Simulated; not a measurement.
Inside a calculation. Model: p-channel MOS with a buried SiGe layer: buried and surface channels.

A small program, `OMP_NUM_THREADS=1 python calculate.py 2042173 2042174 out.jsonl`; Intel Xeon 2.30GHz, shared host, one thread, about 0.02 s. Printed values are rounded.

Gate, insulator, undoped silicon cap (tc), undoped SiGe layer (tw), n-type body with full ionisation. One permittivity for all semiconductor layers. u is the upward band bending at the top of the SiGe layer, where the buried holes p2 sit as a sheet; the surface holes p1 sit at the insulator. Each sheet is one two-dimensional band: p = D Vt ln(1 + exp(eta)), D = m m0 q/(pi hbar^2). E0 = Eg - Vt ln(Nc/Nd) is the height of the Fermi level above the valence edge in the neutral body. Cox = eps0 eox/tox.

Inputs (values chosen for the exercise); band and dielectric values close to those of silicon:
- T = 350 K (temperature)
- Eg = 1.11 eV (band gap)
- eps_r = 11.8 (relative permittivity)
- Nc = 3.58e19 cm^-3 (conduction-band density of states at T)
- eox = 3.9 (relative permittivity of the gate insulator (close to silicon dioxide))
- tox = 1 nm (insulator thickness)
- Nd = 6.3e16 cm^-3 (donor density of the body below the channel)
- Vfb = 0.76 V (flat-band voltage)
- x = 0.28 (germanium fraction of the buried layer)
- kv = 0.74 eV (valence-band offset per unit of x)
- tc = 1.1 nm (silicon cap thickness)
- tw = 11.7 nm (thickness of the SiGe layer)
- m1 = 0.5 m0 (density-of-states mass of holes at the surface)
- m2 = 0.35 m0 (density-of-states mass of holes in the SiGe)
- u1 = 67 cm^2/(V s) (hole mobility at the surface)
- u2 = 150 cm^2/(V s) (hole mobility in the SiGe)
- Eq = 0.03 eV (quantisation energy, taken equal in both channels)
- Vg = -0.36 V (gate voltage)

Constants: q = 1.602176634e-19 C, kB = 1.380649e-23 J/K, hbar = 1.054571817e-34 J s, m0 = 9.1093837015e-31 kg, Vt = kB T/q, eps0 = 8.8541878128e-14 F/cm where lengths are in cm. Results are converted to the units shown.

Range of the model: Fixed quantisation energies and sheet charges are rough: real levels rise with the field, and thin caps let the two channels merge.

## Starting value

u = 0.79 V.

u at the start = 0.79 V

## Iteration 1: new u

Depletion below the SiGe: u - Vt = q Nd W^2/(2 eps0 eps_r) + q Nd W tw/(eps0 eps_r); N_dep = Nd W; eta2 = (u + kv x - Eq - E0)/Vt; us = u + q (N_dep + p2) tc/(eps0 eps_r); eta1 = (us - Eq - E0)/Vt; Vg = Vfb - us - q (N_dep + p1 + p2)/Cox. Newton step u(new) = u - (Vg(u) - Vg)/s, s = dVg/du by central differences over 1e-6 V.

W = 114.2643 nm
N_dep = 7.198648e11 cm^-2
p2 = 7.895511e12 cm^-2
us = 0.9353271 V
p1 = 3.123165e12 cm^-2
Vg(u) = -0.7199691 V
s = -20.34392
u after iteration 1 = 0.7723058 V

## Iteration 2: new u

As before.

W = 112.8018 nm
N_dep = 7.106511e11 cm^-2
p2 = 5.859785e12 cm^-2
us = 0.8831382 V
p1 = 6.785816e11 cm^-2
Vg(u) = -0.4594764 V
s = -10.62665
u after iteration 2 = 0.7629448 V

## Iteration 3: new u

As before.

W = 112.0211 nm
N_dep = 7.057326e11 cm^-2
p2 = 4.896828e12 cm^-2
us = 0.8574507 V
p1 = 2.985302e11 cm^-2
Vg(u) = -0.3712481 V
s = -8.430629
u after iteration 3 = 0.7616106 V

## Course of the iteration

Stop when the step is below 1e-10 V, or after 40 iterations.

Course of the iteration:
```
iteration,u before the step (V),step (V)
1,0.79,-0.0177
2,0.7723058,-9.36e-3
3,0.7629448,-1.33e-3
4,0.7616106,-1.87e-5
5,0.7615919,-3.51e-9
6,0.7615919,< 1e-14
```

Converged in 6 iterations.

## Hole sheets and mean mobility

converged u = 0.7615919 V

Depletion below the SiGe: u - Vt = q Nd W^2/(2 eps0 eps_r) + q Nd W tw/(eps0 eps_r); N_dep = Nd W; eta2 = (u + kv x - Eq - E0)/Vt; us = u + q (N_dep + p2) tc/(eps0 eps_r); eta1 = (us - Eq - E0)/Vt; Vg = Vfb - us - q (N_dep + p1 + p2)/Cox. Share p2/(p1 + p2); mean mobility (u1 p1 + u2 p2)/(p1 + p2); field in the cap q (N_dep + p2)/(eps0 eps_r).

p2 = 4.765167e12 cm^-2
p1 = 2.657617e11 cm^-2
share in the SiGe = 94.71744 %
mean mobility = 145.6155 cm^2/(V s)
field in the cap = 0.8388451 MV/cm
drop across the cap = 0.09227296 V

The drop across the cap is 0.445 of the offset kv x = 0.207 eV, so the surface is the shallower well for holes.
